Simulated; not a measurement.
Changing the donor density N: Schottky barrier with interface states (Cowley-Sze model), image lowering and contact resistance. Computed by a small Python program. Command: `OMP_NUM_THREADS=1 python calculate.py 3005373 3005374 out.jsonl pinning sweep`. One thread of a shared host (Intel(R) Xeon(R) Processor @ 2.30GHz), about 0.03 s of CPU time with the checks.

An n-type semiconductor under a metal. The barrier lies between the Schottky-Mott limit phi_M - chi and the Bardeen limit E_g - E_n, E_n being the neutrality level of the interface states; the space-charge term of the full Cowley-Sze expression is left out.

Inputs (values chosen for the exercise, with gap, mass and screening modelled on beta-Ga2O3):
```
quantity                                       value         unit
gap E_g                                         4.88           eV
electron affinity chi                           3.82           eV
metal work function phi_M                       4.43           eV
neutrality level E_n above the valence band     1.52           eV
interface-state density D                    4.5e+13  cm^-2 eV^-1
dipole layer thickness delta                    0.29           nm
dipole layer constant eps_i                        1            -
dielectric constant eps_s                       9.92            -
electron mass m_e                              0.279          m_0
valleys M_c                                        1            -
temperature T                                    200            K
reverse bias V_r                                0.94            V
```

Pinning factor from: interface states.

Constants: e = 1.602176634e-19 C; eps_0 = 8.8541878128e-12 F/m; k_B = 8.617333262e-05 eV/K; m_0 = 9.1093837015e-31 kg; k_B = 1.380649e-23 J/K; h = 6.62607015e-34 J s; hbar = 1.054571817e-34 J s.

Method:
- S = 1/(1 + e^2 D delta/(eps_i eps_0)); for D per eV, e^2 D is the number e x D in SI units, with 1 cm^-2 = 1e4 m^-2.
- phi_B = S (phi_M - chi) + (1 - S)(E_g - E_n); the hole barrier is E_g - phi_B.
- N_c = 2 M_c (2 pi m_e k_B T/h^2)^(3/2); xi = E_c - E_F solves N = N_c F_1/2(-xi/k_B T) (bisection; full ionisation).
- F_1/2(eta) = (2/sqrt(pi)) int_0^infinity sqrt(x)/(1 + exp(x - eta)) dx, by the trapezoid rule in t = sqrt(x) with step 0.02 up to t = 12 (for eta < -12 by exp(eta) - exp(2 eta)/2^(3/2)).
- V_bi = phi_B - xi; W = sqrt(2 eps_s eps_0 (V_bi + V_r - k_B T/e)/(e N)); field at the metal E_m = e N W/(eps_s eps_0); image lowering sqrt(e E_m/(4 pi eps_s eps_0)).
- A* = 4 pi e m_e M_c k_B^2/h^3 (a simple valley count); J_s = A* T^2 exp(-phi/k_B T).
- J_0 uses phi_B; the reverse current uses phi_B less the image lowering, times 1 - exp(-V_r/k_B T).
- E_00 = (e hbar/2) sqrt(N/(m_e eps_s eps_0)), E_0 = E_00 coth(E_00/k_B T); scaling form of the contact resistivity rho_c = (k_B/(e A* T)) exp(phi_B/E_0), which is the thermionic result when E_00 << k_B T and keeps only the leading exponential of tunnelling when E_00 >> k_B T; image lowering is left out of it.

One run for each value; columns: (1) donor density N (cm^-3); (2) depletion width W (nm); (3) image lowering (eV); (4) contact resistivity rho_c (ohm cm^2); (5) E_00/k_B T; (6) thermionic reverse current (A/cm^2):
```
(1)              (2)      (3)         (4)         (5)         (6)
1.00e+15  1.9118e+03  0.02250  1.4218e+56  2.0477e-02  4.3809e-58
5.00e+15  8.5854e+02  0.03371  1.3094e+56  4.5788e-02  8.3978e-58
2.00e+16  4.3079e+02  0.04776  9.6236e+55  9.1576e-02  1.8976e-57
1.00e+17  1.9345e+02  0.07157  1.9111e+55  2.0477e-01  7.5526e-57
5.00e+17  8.6880e+01  0.10725  1.0752e+52  4.5788e-01  5.9862e-56
3.00e+18  3.5665e+01  0.16832  1.8209e+38  1.1216e+00  2.0702e-54
1.00e+19  1.9647e+01  0.22809  2.3163e+22  2.0477e+00  6.6392e-53
6.00e+19  8.1823e+00  0.36054  7.5504e+04  5.0158e+00  1.4452e-49
3.00e+20  3.8473e+00  0.55282  6.6057e-03  1.1216e+01  1.0117e-44
```

Over the rows, depletion width W (nm) falls from 1910 to 3.85 (exponent d ln y / d ln x -0.50 between the first rows and -0.47 between the last); image lowering (eV) rises from 0.0225 to 0.553 (exponent d ln y / d ln x 0.25 between the first rows and 0.27 between the last); contact resistivity rho_c (ohm cm^2) falls from 1.42e56 to 0.00661 (exponent d ln y / d ln x -0.051 between the first rows and -10 between the last). The exponent of depletion width W stays between -0.50 and -0.47, near -0.50: W goes as N^(-1/2). The exponent of image lowering stays between 0.25 and 0.27, near 0.25: the lowering goes as the root of the field, N^(1/4).

Caution (all rows): so small an emission current is nominal: generation, tunnelling and edge leakage set the real one. Caution (rows 5.00e17, 3.00e18, 1.00e19, 6.00e19, 3.00e20): E_00 = (e hbar/2) sqrt(N/(m_e eps_s eps_0)) is above 0.3 k_B T, so tunnelling through the barrier adds to the thermionic currents, most of all under reverse bias. Caution (rows 3.00e18, 1.00e19, 6.00e19, 3.00e20): the semiconductor is degenerate: the k_B T/e term in W and the parabolic band are then rough. Caution (rows 3.00e18, 1.00e19, 6.00e19, 3.00e20): outside the thermionic regime the prefactor of rho_c is only an order-of-magnitude estimate. Caution (rows 6.00e19, 3.00e20): the field is near or above breakdown for such a gap, so avalanche or tunnelling current would take over. Caution (rows 6.00e19, 3.00e20): the field is near breakdown.

Extremes, crossings and ranges named in words are read from the listed rows.
